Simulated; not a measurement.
Transient enhanced diffusion after implantation: plus-n interstitials, dissolving clusters and loss to the surface. Changing the depth of the damage R_p. Computed by a small Python program. Command: `OMP_NUM_THREADS=1 python calculate.py 3020685 3020686 out.jsonl ted sweep`. One thread of a shared host (Intel(R) Xeon(R) Processor @ 2.30GHz), about 0.01 s of CPU time with the checks.

The implant leaves n Q interstitials in clusters at depth R_p. While clusters last they hold the free interstitials at a supersaturation S = C_I/C_I*; interstitials drain to the surface, and the part f_I of the dopant diffusion that uses interstitials speeds up in proportion to S.

Inputs (values chosen for the exercise, modelled on arsenic in silicon): dopant prefactor D0 = 10.9 cm^2/s; dopant activation energy E = 3.96 eV; interstitial share f_I of the diffusion = 0.4; prefactor of D_I C_I* = 1.8e+26 1/(cm s); activation energy of D_I C_I* = 4.93 eV; prefactor S0 of the supersaturation = 2.8e-05; energy E_S of the supersaturation = 1.46 eV; implant dose Q = 1.8e+13 1/cm^2; interstitials kept per ion n = 1; surface recombination length L_s = 17 nm; starting width of the dopant profile sigma_0 = 4.1 nm; anneal (peak) temperature T = 1000 C; hold time t = 2400 s.

Anneal: isothermal.

Constants: k_B = 8.617333262e-05 eV/K.

Method:
- D* = D0 exp(-E/(k_B T)); D_I C_I* = P0 exp(-E_I/(k_B T)); S = 1 + S0 exp(E_S/(k_B T)); flux to the surface J = D_I C_I* (S - 1)/(R_p + L_s); D/D* = f_I S + (1 - f_I)/S, taking vacancies as depleted to 1/S. 1 nm = 1e-7 cm.
- Temperatures in kelvin are T(C) + 273.15.
- The clusters last tau = n Q/J. If they dissolve fully at this T, the extra budget is (D/D* - 1) D* tau.
- Isothermal: T is constant for the time t. Integrate dN/dt = -J while N > 0 from N = n Q, and d(Dt)/dt = D* (D/D*) while N > 0, D* afterwards; sigma^2 = sigma_0^2 + 2 (Dt).

One run for each value:
```
depth of the damage R_p (nm)  duration tau (s)  extra budget if complete (cm^2)  final width sigma (nm)
2.0                                      0.370                        5.247e-15                   33.49
4.1                                      0.410                        5.826e-15                   33.50
8.4                                      0.494                        7.014e-15                   33.50
17.0                                     0.661                        9.389e-15                   33.51
35.0                                     1.011                        1.436e-14                   33.52
72.0                                     1.731                        2.458e-14                   33.55
150.0                                    3.248                        4.611e-14                   33.62
300.0                                    6.165                        8.753e-14                   33.74
```

Describe and explain the trends.

Over the rows, duration tau (s) rises from 0.370 to 6.17 (exponent d ln y / d ln x 0.15 between the first rows and 0.92 between the last); extra budget if complete (cm^2) rises from 5.25e-15 to 8.75e-14 (exponent d ln y / d ln x 0.15 between the first rows and 0.92 between the last); final width sigma (nm) rises from 33.49 to 33.74. Both scale with R_p + L_s, so well below L_s = 17 nm a shallower implant gains little.

Caution (all rows): a constant S is a simplification: real clusters ripen, so S falls during the anneal; extrinsic diffusion, dopant clustering and the effect of the surface on the dopant profile are ignored.
